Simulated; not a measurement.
MOS capacitor with interface traps: C-V stretch-out, conductance peak and subthreshold swing. Changing the temperature T. Computed by a small Python program. Command: `OMP_NUM_THREADS=1 python calculate.py 3014092 3014093 out.jsonl mostraps sweep`. One thread of a shared host (Intel(R) Xeon(R) Processor @ 2.30GHz), about 0.01 s of CPU time with the checks.

Energies at the interface are counted from the valence band. psi > 0 means bending towards depletion, so the surface potential is -psi. Boltzmann statistics, full ionisation, no quantum confinement. Traps are neutral when filled up to E_n, with a sharp (zero-temperature) occupation.

Inputs (values chosen for the exercise, modelled on 4H-SiC, with an insulator like Al2O3): gap E_g = 3.28 eV; electron mass m_e = 0.4 m_0; valleys M_c = 3; hole mass m_h = 1.98 m_0; dielectric constant eps_s = 9.6; doping N = 1.3e+15 cm^-3; insulator constant eps_ox = 8.77; insulator thickness t_ox = 6.5 nm; work-function difference phi_ms = -0.73 V; fixed charge N_f = 4.5e+10 cm^-2; trap density D_0 = 7.8e+10 cm^-2 eV^-1; neutrality level E_n = 1.27 eV; capture cross-section sigma = 1e-17 cm^2; band bending towards depletion psi = 0.23 V; peak density D_1 = 4.3e+11 cm^-2 eV^-1; peak width w = 0.15 eV; peak position E_p = 0.939 eV.

Substrate: n-type. Trap spectrum: flat plus a Gaussian peak.

Constants: m_0 = 9.1093837015e-31 kg; k_B = 1.380649e-23 J/K; h = 6.62607015e-34 J s; k_B = 8.617333262e-05 eV/K; eps_0 = 8.8541878128e-12 F/m; e = 1.602176634e-19 C.

Method:
- N_c = 2 M_c (2 pi m_e k_B T/h^2)^(3/2) and N_v = 2 (2 pi m_h k_B T/h^2)^(3/2), masses in units of m_0.
- n_i = sqrt(N_c N_v) exp(-E_g/2 k_B T); E_F = E_g - k_B T ln(N_c/N); phi_B = (k_B T/e) ln(N/n_i); L_D = sqrt(eps_s eps_0 k_B T/(e^2 N)); C_ox = eps_ox eps_0/t_ox.
- With u = psi/k_B T and r = (n_i/N)^2: F = sqrt(exp(-u) + u - 1 + r (exp(u) - u - 1)); Q_s = +sign(u) sqrt(2) eps_s eps_0 (k_B T/e) F/L_D; C_s = (eps_s eps_0/(sqrt(2) L_D)) |1 - exp(-u) + r (exp(u) - 1)|/F; at high frequency, below strong inversion, the terms in r are dropped.
- D(E) = D_0 + D_1 exp(-(E - E_p)^2/2 w^2).
- E_F at the interface is E_s = E_F - psi; Q_it = -e int from E_n to E_s of D(E) dE; C_it = e D(E_s) (per volt); V_G = phi_ms - psi - (Q_s + Q_it + e N_f)/C_ox.
- C_LF = [1/C_ox + 1/(C_s + C_it)]^-1; C_HF = [1/C_ox + 1/C_s(HF)]^-1; high-low estimate D = [(1/C_LF - 1/C_ox)^-1 - (1/C_HF - 1/C_ox)^-1]/e; stretch-out |dV_G/d psi| = 1 + (C_s + C_it)/C_ox; swing factor at this bending (the subthreshold swing when psi lies between phi_B and 2 phi_B) S = ln(10) (k_B T/e)(1 + (C_s(HF) + C_it)/C_ox).
- v = sqrt(3 k_B T/m) with the majority mass; surface density n_s = N exp(-psi/k_B T); tau = 1/(sigma v n_s); for a continuum of levels G_p/omega = C_it ln(1 + omega^2 tau^2)/(2 omega tau), which peaks at omega tau = 1.98, the frequency 1.98/(2 pi tau); potential fluctuations are left out.

One run for each value:
```
temperature T (K)  peak frequency (Hz)  swing factor S (mV/decade)  C_HF (microF/cm^2)
160                         3.1451e-03                      32.617            0.019897
210                         1.9125e-01                      42.817            0.020095
250                         1.5945e+00                      50.980            0.020257
300                         1.0351e+01                      61.187            0.020464
340                         3.1386e+01                      69.355            0.020630
390                         9.1963e+01                      79.568            0.020836
430                         1.8251e+02                      87.740            0.020996
480                         3.6811e+02                      97.958            0.021188
```

What does the table show, and why?

Over the rows, peak frequency (Hz) rises from 0.00315 to 368 (exponent d ln y / d ln x 15 between the first rows and 6.4 between the last); swing factor S (mV/decade) rises from 32.6 to 98.0 (exponent d ln y / d ln x about 1.0 throughout); C_HF (microF/cm^2) rises from 0.0199 to 0.0212 (exponent d ln y / d ln x 0.036 between the first rows and 0.082 between the last). The exponent of swing factor S stays at 1: the thermal factor k_B T ln 10. The peak frequency is activated through n_s = N exp(-psi/k_B T) at fixed bending.

Caution (all rows): traps deeper than about 24 k_B T and minority carriers reach equilibrium slowly or not at all, so the charges here are limits for very slow sweeps.

Extremes, crossings and ranges named in words are read from the listed rows.
